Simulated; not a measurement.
# Interface traps by the conductance method, a continuum of levels, step by step

A small program, `OMP_NUM_THREADS=1 python calculate.py 2030029 2030030 out.jsonl`; Intel Xeon 2.30GHz, shared host, one thread, about 0.01 s. Printed values are rounded.

MOS capacitor on an n-type substrate; psi is the band bending, negative in depletion; only majority carriers are counted. The traps exchange electrons with the conduction band; their admittance lies in parallel with Cd, and that pair in series with Cox and Rs. w = 2 pi f.

Parameters, values chosen for the exercise; band and dielectric values close to those of silicon:
- T = 200 K (temperature)
- eps_r = 11.7 (relative permittivity)
- Nd = 5.2e15 cm^-3 (donor density)
- EOT = 15 nm (equivalent oxide thickness)
- ps = -0.156 V (band bending psi)
- sn = 3.8e-15 cm^2 (capture cross-section for electrons)
- vth = 1.9e7 cm/s (thermal velocity)
- Dit = 4e11 cm^-2 eV^-1 (interface trap density)
- Rs = 0 ohm cm^2 (series resistance times area)
- f = 7000 Hz (signal frequency)

Constants: q = 1.602176634e-19 C, kB = 1.380649e-23 J/K, Vt = kB T/q, eps0 = 8.8541878128e-14 F/cm where lengths are in cm. Results are converted to the units shown.

## Capacitances and time constant

Cox = 3.9 eps0/EOT, LD = sqrt(eps0 eps_r Vt/(q Nd)), u = psi/Vt, Cd = (eps0 eps_r/(sqrt(2) LD)) |exp(u) - 1|/sqrt(exp(u) - u - 1); ns = Nd exp(u); tau = 1/(sn vth ns), Cit = q Dit (Dit per eV).

Cox = 230.209 nF/cm^2
Cd = 55.7590 nF/cm^2
ns = 6.09504e11 cm^-3
tau = 2.27241e-5 s
Cit = 64.0871 nF/cm^2

## Parallel conductance and capacitance

With x = w tau: Gp/w = Cit ln(1 + x^2)/(2 x), Cp = Cd + Cit arctan(x)/x.

x = 0.999458
Gp/w = 22.2055 nF/cm^2
Cp = 106.103 nF/cm^2

The peak of Gp/w lies at x = 1.98 with the height 0.402 Cit; this frequency gives 0.346 Cit.

## What the bridge reads

Z = Rs + 1/(i w Cox) + 1/(Gp + i w Cp); the bridge reads 1/Z = Gm + i w Cm.

Cm = 73.3124 nF/cm^2
Gm/w = 10.3594 nF/cm^2

## Extraction from the readings

Ignoring Rs: Gp/w = w Cox^2 Gm/[Gm^2 + w^2 (Cox - Cm)^2].

extracted Gp/w = 22.2055 nF/cm^2

With Rs = 0 this returns Gp/w exactly.
